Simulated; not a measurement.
Stark shift: graded (staircase) quantum well by finite differences.

Finite differences on points z_i at the centres of cells of width h: H_ii = (c/h^2)(1/m_(i-1/2) + 1/m_(i+1/2)) + V_i, H_(i,i+1) = -(c/h^2)/m_(i+1/2), where m_(i+1/2) is the mean of the masses at the two points (the end values are repeated outwards), psi = 0 on the points beyond both ends, c = hbar^2/2m0. The field adds e F (z - z0) with z0 the middle of the structure; 1 kV/cm = 1e-5 eV/angstrom.

Constants: hbar^2/2m0 = 3.80998211 eV angstrom^2.

Parameters, chosen for this exercise (out of a larger set: near those of a GaAs well in AlAs, Gamma valley only: the X edge of AlAs, about 0.2 eV up, is left out; not measured data): layers = ((40, 0.951, 0.148), (10, 0.423, 0.1026), (10, 0.106, 0.0753), (10, 0, 0.0662), (10, 0.106, 0.0753), (10, 0.423, 0.1026), (40, 0.951, 0.148)) (each layer: thickness in angstrom, band edge in eV, mass in m0); hf = 0.625 angstrom (cell width of the fine grid); Fs = (0, 66.7, 133, 200, 267, 333, 400) kV/cm (fields).

Fine grid. Perturbation theory: dE1 = e F z_11 - beta (e F)^2 with beta = sum_j z_1j^2/(E_j - E_1) over the 13 next levels at zero field, z from z0.

Levels against field:
```
F (kV/cm)  E1 (eV)  E2 (eV)  dE1 (meV)  second order (meV)  <z - z0> (angstrom)  E2 - E1 (meV)
0           0.2172   0.6666       0.00                0.00                  0.0          449.4
66.7        0.2171   0.6663      -0.11               -0.11                 -0.3          449.3
200         0.2162   0.6646      -0.98               -0.98                 -1.0          448.4
267         0.2155   0.6630      -1.75               -1.75                 -1.3          447.6
333         0.2145   0.6610      -2.73               -2.73                 -1.6          446.5
400         0.2133   0.6584      -3.94               -3.93                 -2.0          445.2
```

Give the missing row, F (kV/cm) = 133.

Computed row:
```
F (kV/cm)  E1 (eV)  E2 (eV)  dE1 (meV)  second order (meV)  <z - z0> (angstrom)  E2 - E1 (meV)
133         0.2168   0.6657      -0.43               -0.43                 -0.7          448.9
```

z_11 = 0.00 angstrom
beta = 245.8 angstrom^2/eV

At zero field the state is centred, so the shift starts as F^2; it turns linear only if the state is pulled to one side. At 400 kV/cm E1 has moved by -3.94 meV, where second order gives -3.93 meV; they differ by 0.1 % there. The electron moves by -2.0 angstrom, against the rise of the potential. E2 - E1 shrinks with the field; the ends are 449.4 and 445.2 meV.

Computed by a small Python program: `OMP_NUM_THREADS=1 python calculate.py 1250423 1250424 out.jsonl` (the numbers bound the seed that draws the inputs); one thread of a shared host (Intel(R) Xeon(R) Processor @ 2.30GHz), about 0.02 s for the whole set of steps.
